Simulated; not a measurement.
Worked calculation: gas equilibrium in the Si-H-Cl system over solid silicon: deposition, etching and selectivity. Computed by a small Python program that keeps every step. Command: `OMP_NUM_THREADS=1 python calculate.py 3031790 3031791 out.jsonl sicl walk`. One thread of a shared host (Intel(R) Xeon(R) Processor @ 2.30GHz), about 0.2 s of CPU time with the checks. Intermediate numbers are printed to about 7 digits and carried at full precision; extremes and crossings named in words are read from the listed rows.

Ideal gas over pure silicon; species H2, HCl, SiCl4, SiHCl3, SiH2Cl2, SiCl2; Cl2 and SiH4 are negligible. Pressures in bar.

Inputs (values chosen for the exercise, modelled on the Si-H-Cl system):
```
quantity,value,unit
temperature T,1220,K
pressure p,0.03,bar
source per H2 in the feed y_s,0.0036,-
HCl per H2 in the feed y_h,0,-
start: log10 p(HCl)/bar,-2,-
largest number of steps,60,-
```

Silicon source: SiHCl3.

dH of formation from Si, H2, Cl2 (kJ/mol): HCl -94.85, SiCl4 -660.3, SiHCl3 -495.9, SiH2Cl2 -323.8, SiCl2 -171.2

dS of formation (J/(mol K)): HCl 6.16, SiCl4 -128, SiHCl3 -100, SiH2Cl2 -90.1, SiCl2 36.4

Constants: R = 8.314462618 J/(mol K).

## Equilibrium constants

K_i = exp[-(dH_i - T dS_i)/(R T)]. Eliminating Cl2 with HCl, a species SiH_a Cl_c has p = K_i K_HCl^(-c) p(HCl)^c p(H2)^((a - c)/2) =: Q_i p(HCl)^c p(H2)^((a - c)/2).

log10 K_i: HCl 4.38271, SiCl4 21.58447, SiHCl3 16.00832, SiH2Cl2 9.15707, SiCl2 9.23114

log10 Q_i: SiCl4 4.053637, SiHCl3 2.860193, SiH2Cl2 0.391649, SiCl2 0.465718

## Ratios in the feed

Per H2: Cl = 3 y_s + y_h, H = 2 + 1 y_s + y_h, Si = y_s. Cl/H is conserved; Si/Cl is not.

Cl/H = 0.005390297

Si/Cl in the feed = 0.3333333

## Solving for the gas

Two unknowns: for a trial p(HCl), p(H2) follows from the sum of pressures = p; the residual is r = log10[(sum c p)/(2 p(H2) + sum a p)] - log10(Cl/H), the sums running over all species with c chlorine and a hydrogen atoms, HCl included. Newton steps in log10 p(HCl) with a backward difference of 1e-6; where no p(H2) fits (a dash) the trial is lowered by 0.5 and later steps stay below it, by halving; the larger root for p(H2) is taken; stop at |r| < 1e-10.

Iteration:
```
step,log10 p(HCl),p(H2) (bar),residual r
1,-2.000000,-,-
2,-2.500000,0.02215424,1.841616e+00
3,-2.832493,0.02815084,8.939203e-01
4,-3.324395,0.02950013,2.181895e-01
5,-3.515435,0.02968461,6.487616e-03
6,-3.521437,0.02968909,4.068544e-06
7,-3.521441,0.02968909,0
```

partial pressures (bar): H2 0.02968909, HCl 3.009947e-04, SiCl4 1.053607e-07, SiHCl3 6.656912e-07, SiH2Cl2 2.232375e-07, SiCl2 8.917419e-06

converged (1 yes, 0 no) = 1

The main silicon carrier is SiCl2, with 90 % of the gaseous silicon.

## Deposition or etching

(Si/Cl) in equilibrium = sum of silicon species/(sum c p). Yield = 1 - (Si/Cl)eq/(Si/Cl)feed: positive for deposition, negative for etching. The feed is at the boundary when y_s/(Cl per H2) equals the equilibrium ratio.

Si/Cl in equilibrium = 0.03081093

equilibrium yield = 0.9075672

share of chlorine as HCl = 0.9356538

Up to 91 % of the silicon fed can deposit.

## Temperature

The formulas are those given above.

Shares of the gaseous silicon, Si/Cl and yield (1 - (Si/Cl)eq/(Si/Cl)feed):
```
T (K),SiCl4,SiHCl3,SiH2Cl2,SiCl2,Si/Cl,yield
900,0.3566252,0.5954721,0.04028975,0.0076129,0.2085200,0.3744401
1000,0.2863481,0.5828120,0.05327644,0.0775635,0.1130076,0.6609771
1100,0.1181508,0.3746780,0.05805180,0.4491194,0.0449949,0.8650153
1200,0.0165941,0.0936991,0.02772827,0.8619786,0.0310789,0.9067633
1300,0.0018638,0.0179615,0.00962676,0.9705479,0.0319381,0.9041858
1400,0.0002604,0.0039970,0.00359000,0.9921526,0.0348988,0.8953035
1500,0.0000465,0.0010700,0.00150600,0.9973775,0.0380783,0.8857651
1600,0.0000102,0.0003365,0.00070211,0.9989512,0.0411584,0.8765249
```

Si/Cl in equilibrium is least among these rows at 1200 K (0.0311), where the yield peaks at 0.907. On the cool side the chlorosilanes are stable and hold silicon; on the hot side SiCl2, favoured by entropy, takes it back (0.8 % of the gaseous silicon at 900 K, 99.9 % at 1600 K).

## Source concentration

No added HCl in this table; deposit per H2 = y_s x yield.

At T and p:
```
y_s,Cl/H,Si/Cl,yield,deposit per H2
0.001,0.0014993,0.0088704,0.9733889,0.00097339
0.003,0.0044933,0.0258964,0.9223107,0.00276693
0.01,0.0149254,0.0770158,0.7689525,0.00768953
0.03,0.0443350,0.1587030,0.5238909,0.01571673
0.06,0.0873786,0.2052535,0.3842394,0.02305437
0.1,0.1428571,0.2299280,0.3102160,0.03102160
0.2,0.2727273,0.2510869,0.2467393,0.04934787
0.35,0.4468085,0.2605569,0.2183292,0.07641522
```

The yield falls from 0.973 to 0.218 as the chlorine content rises, because the chlorides go as higher powers of p(HCl). The deposit per H2 still rises in the last row.

Checks made by the program: sum of pressures and Cl/H (relative difference below 1e-10).
